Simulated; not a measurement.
# Speciation in dilute and buffered hydrofluoric acid, oxide etch rate and bath loading, step by step

A worked calculation. Computed by a small Python program that keeps every step. Command: `OMP_NUM_THREADS=1 python calculate.py 3121338 3121339 out.jsonl hfetch walk`. One thread of a shared host (Intel(R) Xeon(R) Processor @ 2.30GHz), about 0.01 s of CPU time with the checks. Intermediate numbers are printed to about 6 digits and carried at full precision; extremes and crossings named in words are read from the listed rows.

Concentrations stand for activities, NH4+ and Cl- are spectators, and water ionisation is neglected. H, F and HF2 denote the ions H+, F- and HF2-. The base temperature is 298 K.

Inputs (values chosen for the exercise, of the order of those for thermal oxide at room temperature): HF added = 0.83 mol/L; NH4F added = 0 mol/L; HCl added = 0 mol/L; K1 = [H][F]/[HF] = 0.000722 mol/L; K2 = [HF2]/([HF][F]) = 4.17 L/mol; K3 = [H2F2]/[HF]^2 = 2.97 L/mol; rate constant of neutral HF k_a = 12 nm L/(min mol); rate constant of HF2 k_b = 67 nm L/(min mol); activation energy = 0.35 eV; temperature error = 1.5 K; oxide removed per wafer = 7 nm; wafer diameter = 30 cm; bath volume = 40 L; wafers processed = 2000.

Constants: k_B = 8.617333262e-05 eV/K.

## One trial

Fluoride balance: [HF] + [F] + 2 [HF2] + 2 [H2F2] = HF added + NH4F added. Acid balance: [H] + [HF] + [HF2] + 2 [H2F2] = HF added + HCl added. For a trial [H], [HF] = [H][F]/K1, and the fluoride balance is a quadratic in [F]. Take pH = 3. The residual is the left side of the acid balance less the right.

[F] = 0.145191 mol/L

[HF] = 0.201095 mol/L

[HF2] = 0.121752 mol/L

[H2F2] = 0.120105 mol/L

residual = -0.265943 mol/L

The residual is negative, so the pH lies below 3.

## Bisection in pH

Ten halvings of the interval from -1 to 7; a positive residual moves the lower end up.

Steps:
```
step       low      high  trial pH  residual (mol/L)
1     -1.00000  7.000000   3.00000      -2.65943e-01
2     -1.00000  3.000000   1.00000       9.51912e-02
3      1.00000  3.000000   2.00000      -3.46781e-02
4      1.00000  2.000000   1.50000       1.66911e-02
5      1.50000  2.000000   1.75000      -8.23593e-03
6      1.50000  1.750000   1.62500       3.97579e-03
7      1.62500  1.750000   1.68750      -2.13550e-03
8      1.62500  1.687500   1.65625       9.11801e-04
9      1.65625  1.687500   1.67188      -6.13050e-04
10     1.65625  1.671875   1.66406       1.48965e-04
```

## Equilibrium

The root is refined to 1e-13 in pH = -log10 [H].

pH = 1.66559

[F] = 0.00974699 mol/L

[HF] = 0.291571 mol/L

[HF2] = 0.0118509 mol/L

[H2F2] = 0.252490 mol/L

The largest share of the fluorine, 61 %, is in the dimer.

## Etch rate

Rate = k_a ([HF] + 2 [H2F2]) + k_b [HF2], an empirical two-term form. Time = oxide/rate; a temperature error changes the rate by exp((E_a/k_B)(1/298 - 1/(298 + error))) - 1.

etch rate = 10.3526 nm/min

share of HF2 in the rate = 7.66964 %

etch time = 40.5694 s

rate change from the temperature error = 7.06448 %

## Trading HF for NH4F at fixed fluoride

Total fluoride is held at HF + NH4F added, without HCl; x is the share added as HF.

Against x:
```
x          pH  [F] (mol/L)  [HF] (mol/L)  [HF2] (mol/L)  rate (nm/min)
0.05  5.02785     0.757433      0.009839       0.031077         2.2071
0.15  4.41689     0.620412      0.032904       0.085127         6.1755
0.30  3.90812     0.441818      0.075612       0.139305        10.6483
0.40  3.64434     0.343585      0.107933       0.154641        12.4866
0.50  3.40772     0.261237      0.141509       0.154154        13.4538
0.60  3.18235     0.192304      0.175025       0.140354        13.6876
0.75  2.82633     0.108176      0.223493       0.100816        12.9970
0.90  2.32958     0.041380      0.268330       0.046302        11.4544
1.00  1.66559     0.009747      0.291571       0.011851        10.3526
```

[HF2] is largest at x = 0.4 and the rate at x = 0.6 among these rows; HF2 needs both HF and F. At its best the mixture etches 1.32 times as fast as HF alone.

## Bath loading

Loading: SiO2 + 6 HF -> 2 H + SiF6(2-) + 2 H2O. With y mol/L of oxide dissolved, 6 y of fluoride is bound and 4 y of acid is used up: the balances use fluoride - 6 y and acid - 4 y. y = wafers x area x thickness x 0.03745 mol/cm^3/volume, one face of each wafer.

oxide dissolved y = 0.926515 mmol/L

pH after loading = 1.64797

rate after loading = 10.2676 nm/min

change of the rate = -0.821224 %

Checks made by the program: charge balance [H] + [NH4] = [F] + [HF2] + [Cl] (relative difference below 1e-10).
